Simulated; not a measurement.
# Interface traps by the conductance method, a continuum of levels, step by step

A small program, about 0.01 s, one thread, Intel Xeon 2.30GHz (shared host): `OMP_NUM_THREADS=1 python calculate.py 2030021 2030022 out.jsonl` Printed values are rounded.

MOS capacitor on an n-type substrate; psi is the band bending, negative in depletion; only majority carriers are counted. The traps exchange electrons with the conduction band; their admittance lies in parallel with Cd, and that pair in series with Cox and Rs. w = 2 pi f.

Values chosen for this exercise; band and dielectric values close to those of gallium nitride:
- T = 300 K (temperature)
- eps_r = 9.38 (relative permittivity)
- Nd = 2.3e17 cm^-3 (donor density)
- EOT = 18 nm (equivalent oxide thickness)
- ps = -0.237 V (band bending psi)
- sn = 1.1e-16 cm^2 (capture cross-section for electrons)
- vth = 2.7e7 cm/s (thermal velocity)
- Dit = 7.1e10 cm^-2 eV^-1 (interface trap density)
- Rs = 0 ohm cm^2 (series resistance times area)
- f = 84000 Hz (signal frequency)

Constants: q = 1.602176634e-19 C, kB = 1.380649e-23 J/K, Vt = kB T/q, eps0 = 8.8541878128e-14 F/cm where lengths are in cm. Results are converted to the units shown.

## Capacitances and time constant

Cox = 3.9 eps0/EOT, LD = sqrt(eps0 eps_r Vt/(q Nd)), u = psi/Vt, Cd = (eps0 eps_r/(sqrt(2) LD)) |exp(u) - 1|/sqrt(exp(u) - u - 1); ns = Nd exp(u); tau = 1/(sn vth ns), Cit = q Dit (Dit per eV).

Cox = 191.8407 nF/cm^2
Cd = 269.1772 nF/cm^2
ns = 2.400508e13 cm^-3
tau = 1.402621e-5 s
Cit = 11.37545 nF/cm^2

## Parallel conductance and capacitance

With x = w tau: Gp/w = Cit ln(1 + x^2)/(2 x), Cp = Cd + Cit arctan(x)/x.

x = 7.402862
Gp/w = 3.090020 nF/cm^2
Cp = 271.3846 nF/cm^2

The peak of Gp/w lies at x = 1.98 with the height 0.402 Cit; this frequency gives 0.272 Cit.

## What the bridge reads

Z = Rs + 1/(i w Cox) + 1/(Gp + i w Cp); the bridge reads 1/Z = Gm + i w Cm.

Cm = 112.3951 nF/cm^2
Gm/w = 0.5299550 nF/cm^2

## Extraction from the readings

Ignoring Rs: Gp/w = w Cox^2 Gm/[Gm^2 + w^2 (Cox - Cm)^2].

extracted Gp/w = 3.090020 nF/cm^2

With Rs = 0 this returns Gp/w exactly.

Cost: the run behind this needed under 0.01 s of wall time on one thread of Intel Xeon at 2.3 GHz. The machine was shared with other jobs, which can slow a run.
